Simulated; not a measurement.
p-channel MOS with a buried SiGe layer: buried and surface channels: one step of the calculation.

Gate, insulator, undoped silicon cap (tc), undoped SiGe layer (tw), n-type body with full ionisation. One permittivity for all semiconductor layers. u is the upward band bending at the top of the SiGe layer, where the buried holes p2 sit as a sheet; the surface holes p1 sit at the insulator. Each sheet is one two-dimensional band: p = D Vt ln(1 + exp(eta)), D = m m0 q/(pi hbar^2). E0 = Eg - Vt ln(Nc/Nd) is the height of the Fermi level above the valence edge in the neutral body. Cox = eps0 eox/tox.

Question. New u. Depletion below the SiGe: u - Vt = q Nd W^2/(2 eps0 eps_r) + q Nd W tw/(eps0 eps_r); N_dep = Nd W; eta2 = (u + kv x - Eq - E0)/Vt; us = u + q (N_dep + p2) tc/(eps0 eps_r); eta1 = (us - Eq - E0)/Vt; Vg = Vfb - us - q (N_dep + p1 + p2)/Cox. Newton step u(new) = u - (Vg(u) - Vg)/s, s = dVg/du by central differences over 1e-6 V.

Values chosen for this exercise; band and dielectric values close to those of silicon:
```
symbol,value,unit,meaning
T,300,K,temperature
Eg,1.14,eV,band gap
eps_r,11.6,,relative permittivity
Nc,2.75e19,cm^-3,conduction-band density of states at T
eox,3.9,,relative permittivity of the gate insulator (close to silicon dioxide)
tox,1.4,nm,insulator thickness
Nd,6.6e17,cm^-3,donor density of the body below the channel
Vfb,0.3,V,flat-band voltage
x,0.35,,germanium fraction of the buried layer
kv,0.77,eV,valence-band offset per unit of x
tc,2.3,nm,silicon cap thickness
tw,3.1,nm,thickness of the SiGe layer
m1,0.48,m0,density-of-states mass of holes at the surface
m2,0.25,m0,density-of-states mass of holes in the SiGe
Eq,0.03,eV,"quantisation energy, taken equal in both channels"
Vg,-1.13,V,gate voltage
```

Constants: q = 1.602176634e-19 C, kB = 1.380649e-23 J/K, hbar = 1.054571817e-34 J s, m0 = 9.1093837015e-31 kg, Vt = kB T/q, eps0 = 8.8541878128e-14 F/cm where lengths are in cm. Results are converted to the units shown.

u at the start = 0.85 V

Give: W; N_dep; p2; us; p1; Vg(u); s; u after iteration 1.

Answer.

W = 37.03 nm
N_dep = 2.444e12 cm^-2
p2 = 5.218e12 cm^-2
us = 1.125 V
p1 = 1.096e13 cm^-2
Vg(u) = -2.034 V
s = -58.97
u after iteration 1 = 0.8347 V

Range of the model: Fixed quantisation energies and sheet charges are rough: real levels rise with the field, and thin caps let the two channels merge.

Numbers from a small program (`OMP_NUM_THREADS=1 python calculate.py 2042204 2042205 out.jsonl`; about 0.03 s on one thread of a shared Intel Xeon 2.30GHz).
